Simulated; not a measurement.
Inside a calculation: virtual-crystal alloy A(1-x)B(x) in sp3s* tight binding. Values are carried at full precision from step to step, so a last printed digit may differ when a step is redone from the rounded ones.

Virtual crystal: a(x) = (1 - x) aA + x aB (Vegard); the six levels are averaged linearly; the seven couplings follow Harrison's rule, V(x) a(x)^2 = (1 - x) V_A aA^2 + x V_B aB^2. No spin-orbit coupling and no disorder. Gaps are measured from the top of the valence band at Gamma; the Delta value is the minimum on (kx,0,0) for kx from 0.5 to 1.

Values chosen for the exercise (A near a published set for InP, B for GaP; such sets place X and L only to about 0.5 eV; shifted at random, so the results belong to these values and not to a real crystal):
- aA = 5.868 angstrom (lattice constant of A)
- aB = 5.452 angstrom (of B)
- pA = (-8.503, 0.871, -1.482, 4.049, 8.261, 7.073, -5.344, 1.88, 4.241, 2.222, 5.587, 3.465, 4.497) eV (order Esa, Epa, Esc, Epc, Exa, Exc, Vss, Vxx, Vxy, Vsapc, Vscpa, Vxapc, Vpaxc)
- pB = (-8.116, 1.129, -2.193, 4.128, 8.544, 7.195, -7.496, 2.144, 5.137, 4.281, 6.322, 4.64, 5.106) eV (the same for B)
- x = 0.72 (fraction of B)

## Parameters of the alloy

Form a(x) and the thirteen parameters.

a(x) = 5.5685 angstrom

parameters (eV): Esa -8.2244, Epa 1.0568, Esc -1.9939, Epc 4.1059, Exa 8.4648, Exc 7.1608, Vss -6.8353, Vxx 2.0643, Vxy 4.8642, Vsapc 3.6456, Vscpa 6.1006, Vxapc 4.2799, Vpaxc 4.9224

Against a plain linear average the 1/a^2 rule changes Vss by +58.1 meV and Vxy by -21.9 meV.

## Levels at Gamma

The parameters stand in the order Esa, Epa, Esc, Epc, Exa, Exc, Vss, Vxx, Vxy, Vsapc, Vscpa, Vxapc, Vpaxc. At k = 0 the s levels are the roots of [[Esa, Vss], [Vss, Esc]] and the p levels those of [[Epa, Vxx], [Vxx, Epc]]; the direct gap runs from the lower p root to the lower of the two upper roots.

s roots (eV): -12.6209  2.4026

p roots (eV): 0.0151  5.1476

direct gap = 2.3875 eV

The lowest empty level at Gamma is s-like.

## The Hamiltonian at L

sp3s* tight binding, nearest neighbours only: anion (a) at 0, cation (c) at a/4 (1,1,1), orbitals s, px, py, pz, s* on each; k in units of 2 pi/a. With phases e_j = exp(i (pi/2) k.n_j) for n = (1,1,1), (1,-1,-1), (-1,1,-1), (-1,-1,1): g0 = (e1+e2+e3+e4)/4, g1 = (e1+e2-e3-e4)/4, g2 = (e1-e2+e3-e4)/4, g3 = (e1-e2-e3+e4)/4. The diagonal holds the levels Esa, Epa, Exa (s*) and Esc, Epc, Exc. Anion-cation block: <sa|sc> = Vss g0; <sa|xc> = Vsapc g1; <xa|sc> = -Vscpa g1; <xa|xc> = Vxx g0; <xa|yc> = <ya|xc> = Vxy g3, <xa|zc> = <za|xc> = Vxy g2, <ya|zc> = <za|yc> = Vxy g1; <s*a|xc> = Vxapc g1; <xa|s*c> = -Vpaxc g1; y and z take g2 and g3 in place of g1; s-s* and s*-s* vanish.

k = (1/2,1/2,1/2); parameters in the order Esa, Epa, Esc, Epc, Exa, Exc, Vss, Vxx, Vxy, Vsapc, Vscpa, Vxapc, Vpaxc.

g0, g1, g2, g3: 0.3536-0.3536i  -0.3536+0.3536i  -0.3536+0.3536i  -0.3536+0.3536i

H (eV):
```
                  sa               xa               ya               za              s*a               sc
sa           -8.2244                0                0                0                0  -2.4166+2.4166i
xa                 0           1.0568                0                0                0   2.1569-2.1569i
ya                 0                0           1.0568                0                0   2.1569-2.1569i
za                 0                0                0           1.0568                0   2.1569-2.1569i
s*a                0                0                0                0           8.4648                0
sc   -2.4166-2.4166i   2.1569+2.1569i   2.1569+2.1569i   2.1569+2.1569i                0          -1.9939
xc   -1.2889-1.2889i   0.7298+0.7298i  -1.7197-1.7197i  -1.7197-1.7197i  -1.5132-1.5132i                0
yc   -1.2889-1.2889i  -1.7197-1.7197i   0.7298+0.7298i  -1.7197-1.7197i  -1.5132-1.5132i                0
zc   -1.2889-1.2889i  -1.7197-1.7197i  -1.7197-1.7197i   0.7298+0.7298i  -1.5132-1.5132i                0
s*c                0   1.7403+1.7403i   1.7403+1.7403i   1.7403+1.7403i                0                0

                  xc               yc               zc             s*c
sa   -1.2889+1.2889i  -1.2889+1.2889i  -1.2889+1.2889i               0
xa    0.7298-0.7298i  -1.7197+1.7197i  -1.7197+1.7197i  1.7403-1.7403i
ya   -1.7197+1.7197i   0.7298-0.7298i  -1.7197+1.7197i  1.7403-1.7403i
za   -1.7197+1.7197i  -1.7197+1.7197i   0.7298-0.7298i  1.7403-1.7403i
s*a  -1.5132+1.5132i  -1.5132+1.5132i  -1.5132+1.5132i               0
sc                 0                0                0               0
xc            4.1059                0                0               0
yc                 0           4.1059                0               0
zc                 0                0           4.1059               0
s*c                0                0                0          7.1608
```

## Levels at L

Diagonalise H; four bands are filled. The top of the valence band is the lower p root at Gamma.

levels (eV): -10.5509  -6.5262  -1.2036  -1.2036  2.2090  4.1579  6.3662  6.3662  9.5605  11.7196

gap from the valence top to L = 2.1940 eV

## The three valleys

The same at Gamma, along Delta and at L.

gaps (eV): Gamma 2.3875, Delta 2.3456, L 2.1940

position of the Delta minimum = 1.000 2 pi/a

In this model the alloy is indirect, with its lowest valley at L and the next 152 meV above. So small a spacing lies within the error of the model, so its order says little about the real alloy. The bowing from disorder and bond relaxation, left out here, lowers real gaps, by tenths of an eV in badly matched pairs.

## Checks

- Direct gap from the blocks against the full matrix: both 2.38753.

Computed by a small Python program: `OMP_NUM_THREADS=1 python calculate.py 1450508 1450509 out.jsonl` (the numbers bound the seed that draws the inputs); one thread of a shared host (Intel(R) Xeon(R) Processor @ 2.30GHz), about 0.06 s for the whole set of steps.
